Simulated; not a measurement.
Silicon, its oxide and volatile SiO: active and passive oxidation, oxide removal in vacuum and hydrogen: one step, computed by a small program. Command: `OMP_NUM_THREADS=1 python calculate.py 3018713 3018714 out.jsonl sioeq walk`. One thread of a shared host (Intel(R) Xeon(R) Processor @ 2.30GHz), about 0.01 s of CPU time with the checks.

Ideal gases, pure solids, standard pressure 1e5 Pa; N_Si = 49.9 atoms/nm^3, N_ox = 22.1 SiO2/nm^3, masses SiO 44.085 u and O2 31.998 u.

Task: Can hydrogen reduce the oxide directly? Si + 2 H2O = SiO2 + 2 H2 is in equilibrium at p(H2O)/p(H2) = exp[(dH - T dS)/(2 R T)].

Inputs (values chosen for the exercise, modelled on the Si-O-H system):
```
quantity                          value       unit
dH of Si + 2 H2O -> SiO2 + 2 H2  -415.4     kJ/mol
dS of Si + 2 H2O -> SiO2 + 2 H2   -62.8  J/(mol K)
temperature T                      1380          K
total pressure p                 100000         Pa
```

Ambient: H2O in hydrogen.

critical pressure p_c = 4.446783 Pa

Constants: R = 8.314462618 J/(mol K).

Give: equilibrium water fraction; p_c over the pressure for direct reduction.

Result:

equilibrium water fraction = 0.60062 ppm

p_c over the pressure for direct reduction = 74.037

Direct reduction needs under 0.60 ppm of water, whereas the SiO route tolerates 44 ppm: a hydrogen bake cleans through SiO, helped by low total pressure.
